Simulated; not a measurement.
Ellingham lines: oxide stability, oxygen pressures, gas ratios and reactions at interfaces: one step, computed by a small program.

dG = dH - T dS with constant dH and dS, pure solids at unit activity unless said otherwise, pressures in bar. The gas reaction is 2 CO + O2 -> 2 CO2. Melting, changes of phase, lower oxides and carbides, which would bend or add lines, are left out.

Problem. Displacement at an interface. Metal 2 + oxide 1 -> metal 1 + oxide 2 has dG_x = dG_2 - dG_1 per mole of O2 moved. With metal 1 dissolved at activity a the reaction gains n R T ln a; it is at equilibrium for log10 a* = -dG_x/(n R T ln 10). The lines cross at T_x = (dH_2 - dH_1)/(dS_2 - dS_1).

Inputs (values chosen for the exercise, modelled on Al2O3 (oxide 1) and Cu2O (oxide 2)):

| quantity | value | unit |
|---|---|---|
| dH of oxide 1 | -1111 | kJ/mol O2 |
| dS of oxide 1 | -205 | J/(mol K) |
| dH of oxide 2 | -333.7 | kJ/mol O2 |
| dS of oxide 2 | -143 | J/(mol K) |
| metal atoms per O2 in oxide 1, n | 1.333333 | - |
| activity of metal 1 in an alloy | 0.015 | - |
| temperature T | 800 | K |

Reactions per mole of O2: 4/3 Al + O2 -> oxide 1; 4 Cu + O2 -> oxide 2.

dG of oxide 2 = -219.3 kJ/mol O2

dG of oxide 1 = -947 kJ/mol O2

Constants: R = 8.314462618 J/(mol K).

Give: dG_x, pure metals; dG_x at the activity a; log10 a*; crossing temperature T_x.

Solution.

dG_x, pure metals = 727.7 kJ/mol O2

dG_x at the activity a = 690.45 kJ/mol O2

log10 a* = -35.635

Crossing temperature T_x: none between 300 and 2500 K

Oxide 1 is stable against metal 2, which can dissolve metal 1 only up to the activity 10^-35.6. Compounds of the two metals and mixed oxides are left out and can change the verdict.
